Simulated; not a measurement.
Diffusion-limited precipitation (Ham) of oxygen in silicon, with curvature and internal gettering: one step, computed by a small program.

N equal spheres grow from a supersaturated solution; each draws the steady flux of an isolated sphere, and the matrix concentration C falls as they grow.

Question. Solubility, diffusivity and critical radius. C* and D are prefactor x exp(-energy/(k_B T)); S = C0/C*; capillary length l = 2 gamma/(C_p k_B T); critical radius r_c = l/ln S (strain ignored). Temperatures in kelvin are T(C) + 273.15.

Inputs (values chosen for the exercise, modelled on interstitial oxygen and iron in Czochralski silicon):
```
quantity                                 value    unit
oxygen concentration C0                5.6e+17  1/cm^3
solubility prefactor                   7.8e+22  1/cm^3
solubility energy                         1.51      eV
diffusion prefactor                       0.15  cm^2/s
diffusion energy                          2.52      eV
oxygen density in the precipitate C_p  4.6e+22  1/cm^3
interface energy gamma                    0.41   J/m^2
temperature T                              825       C
```

Constants: k_B = 8.617333262e-05 eV/K; k_B = 1.380649e-23 J/K.

Give: solubility C*; diffusivity D; supersaturation S; capillary length l; critical radius r_c.

Answer.

solubility C* = 9.166e+15 1/cm^3

diffusivity D = 4.083e-13 cm^2/s

supersaturation S = 61.09

capillary length l = 1.176 nm

critical radius r_c = 0.2859 nm

Caution: a critical radius of a few angstrom is a cluster of a few atoms, where a continuum interface energy is only a guide.

Run time: the run behind this took 0.01 s of wall time on one thread of Intel Xeon at 2.3 GHz. The host was shared with other jobs, which can slow a run.
